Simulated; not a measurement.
# Changing the HCl per H2 in the feed y_h

Model: gas equilibrium in the Si-H-Cl system over solid silicon: deposition, etching and selectivity. Computed by a small Python program. Command: `OMP_NUM_THREADS=1 python calculate.py 3010490 3010491 out.jsonl sicl sweep`. One thread of a shared host (Intel(R) Xeon(R) Processor @ 2.30GHz), about 0.3 s of CPU time with the checks.

Ideal gas over pure silicon; species H2, HCl, SiCl4, SiHCl3, SiH2Cl2, SiCl2; Cl2 and SiH4 are negligible. Pressures in bar.

Inputs (values chosen for the exercise, modelled on the Si-H-Cl system):

| quantity | value | unit |
|---|---|---|
| temperature T | 1160 | K |
| pressure p | 0.03 | bar |
| source per H2 in the feed y_s | 0.0098 | - |
| start: log10 p(HCl)/bar | -1.5 | - |
| largest number of steps | 60 | - |

Silicon source: SiCl4.

dH of formation from Si, H2, Cl2 (kJ/mol): HCl -94.66, SiCl4 -657, SiHCl3 -495.5, SiH2Cl2 -323.5, SiCl2 -171.7

dS of formation (J/(mol K)): HCl 6.14, SiCl4 -129, SiHCl3 -103, SiH2Cl2 -89.3, SiCl2 37.1

Constants: R = 8.314462618 J/(mol K).

Method:
- Per H2: Cl = 4 y_s + y_h, H = 2 + y_h, Si = y_s. Cl/H is conserved; Si/Cl is not.
- K_i = exp[-(dH_i - T dS_i)/(R T)]. Eliminating Cl2 with HCl, a species SiH_a Cl_c has p = K_i K_HCl^(-c) p(HCl)^c p(H2)^((a - c)/2) =: Q_i p(HCl)^c p(H2)^((a - c)/2).
- Two unknowns: for a trial p(HCl), p(H2) follows from the sum of pressures = p; the residual is r = log10[(sum c p)/(2 p(H2) + sum a p)] - log10(Cl/H), the sums running over all species with c chlorine and a hydrogen atoms, HCl included.
- Newton steps in log10 p(HCl) with a backward difference of 1e-6; where no p(H2) fits (a dash) the trial is lowered by 0.5 and later steps stay below it, by halving; the larger root for p(H2) is taken; stop at |r| < 1e-10.
- (Si/Cl) in equilibrium = sum of silicon species/(sum c p). Yield = 1 - (Si/Cl)eq/(Si/Cl)feed: positive for deposition, negative for etching. The feed is at the boundary when y_s/(Cl per H2) equals the equilibrium ratio.

One run for each value:

| HCl per H2 in the feed y_h | equilibrium yield | Si/Cl in equilibrium | Si/Cl in the feed | share of chlorine as HCl |
|---|---|---|---|---|
| 0.0020 | 0.5173 | 0.11483 | 0.23786 | 0.70822 |
| 0.0037 | 0.4837 | 0.11794 | 0.22844 | 0.69862 |
| 0.0069 | 0.4190 | 0.12350 | 0.21258 | 0.68125 |
| 0.0130 | 0.2910 | 0.13312 | 0.18774 | 0.65055 |
| 0.0240 | 0.0474 | 0.14771 | 0.15506 | 0.60228 |
| 0.0450 | -0.4476 | 0.16849 | 0.11639 | 0.52989 |
| 0.0850 | -1.4484 | 0.19319 | 0.07890 | 0.43731 |
| 0.1600 | -3.4069 | 0.21681 | 0.04920 | 0.34019 |
| 0.3000 | -7.1483 | 0.23542 | 0.02889 | 0.25456 |

Over the rows, equilibrium yield falls from 0.517 to -7.15; Si/Cl in equilibrium rises from 0.115 to 0.235 (exponent d ln y / d ln x 0.043 between the first rows and 0.13 between the last); Si/Cl in the feed falls from 0.238 to 0.0289 (exponent d ln y / d ln x -0.066 between the first rows and -0.85 between the last). Added HCl lowers Si/Cl of the feed, which meets that of the equilibrium between y_h = 0.024 and 0.045, the boundary between growth and etching.
